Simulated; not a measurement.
From one set of inputs to another, one input at a time: X-ray photoelectron analysis of a thin oxide on a semiconductor: attenuation lengths, thickness, angle series and band offsets. Computed by a small Python program. Command: `OMP_NUM_THREADS=1 python calculate.py 3111360 3111361 out.jsonl xps ladder`. One thread of a shared host (Intel(R) Xeon(R) Processor @ 2.30GHz), about 0.01 s of CPU time with the checks.

The same element is seen in the oxide and in the substrate, at nearly the same kinetic energy; films are flat and uniform, and the work function is ignored.

The inputs printed are set A. Set A is modelled on SiO2 on silicon; the values taken over come from a set modelled on SiO2 on 4H-SiC. Inputs not listed in the table keep their values of set A, so the rows need not describe a real material.

Inputs (values chosen for the exercise, modelled on SiO2 on silicon):
```
quantity,value,unit
photon energy,650,eV
binding energy of the core level,99.4,eV
oxide density,2.15,g/cm^3
oxide formula mass,60.08,g/mol
valence electrons per oxide formula,16,-
oxide gap,9.06,eV
substrate density,2.33,g/cm^3
substrate formula mass,28.09,g/mol
valence electrons per substrate formula,4,-
substrate gap,1.12,eV
oxide thickness d,3.3,nm
emission angle from the normal,15,degrees
attenuation length over inelastic mean free path,0.92,-
carbon overlayer,0.22,nm
```

Method:
- TPP-2M: lambda = E/(E_p^2 [b ln(c E) - C/E + D/E^2]) in angstrom, E_p = 28.8 sqrt(N_v rho/M), b = -0.10 + 0.944/sqrt(E_p^2 + E_g^2) + 0.069 rho^0.1, c = 0.191/sqrt(rho), U = N_v rho/M, C = 1.97 - 0.91 U, D = 53.4 - 20.8 U, with E = photon energy less binding energy in eV.
- Attenuation length L = factor x lambda.
- R_0 = (rho_o/M_o) L_o/((rho_s/M_s) L_s); peak ratio R = I_ox/I_sub = R_0 [exp(d/(L_o cos theta)) - 1]; hence d = L_o cos theta ln(1 + R/R_0). A carbon layer weakens both peaks alike, by exp(-d_C/(L_o cos theta)) if its L is taken equal to L_o. This R_0 leaves out intrinsic losses from the substrate peak, so calibrated values can be larger.

Each row keeps all changes above it:
```
input moved,from,to,ratio R,L in the oxide (nm),R_0
set A,-,-,3.1690,1.7954,0.55547
oxide thickness d (nm),3.3,2.7,2.0797,1.7954,0.55547
oxide gap (eV),9.06,8.87,2.0977,1.7797,0.55060
oxide density (g/cm^3),2.15,2.16,2.1093,1.7780,0.55266
attenuation length over inelastic mean free path,0.92,0.94,2.0218,1.8167,0.55266
photon energy (eV),650,1486.6,0.6260,3.6616,0.54643
```

Ratio R goes from 3.17 to 0.626, a factor 0.198 in all. The largest single move comes from photon energy (a factor 0.310). L in the oxide goes from 1.80 to 3.66, a factor 2.04 in all. The largest single move comes from photon energy (a factor 2.02). R_0 goes from 0.555 to 0.546, a factor 0.9837 in all. The largest single move comes from photon energy (a factor 0.9887), and oxide density works against it (a factor 1.004). The single moves hold for this order of the switches; the total does not depend on the order.

Extremes, crossings and ranges named in words are read from the listed rows.
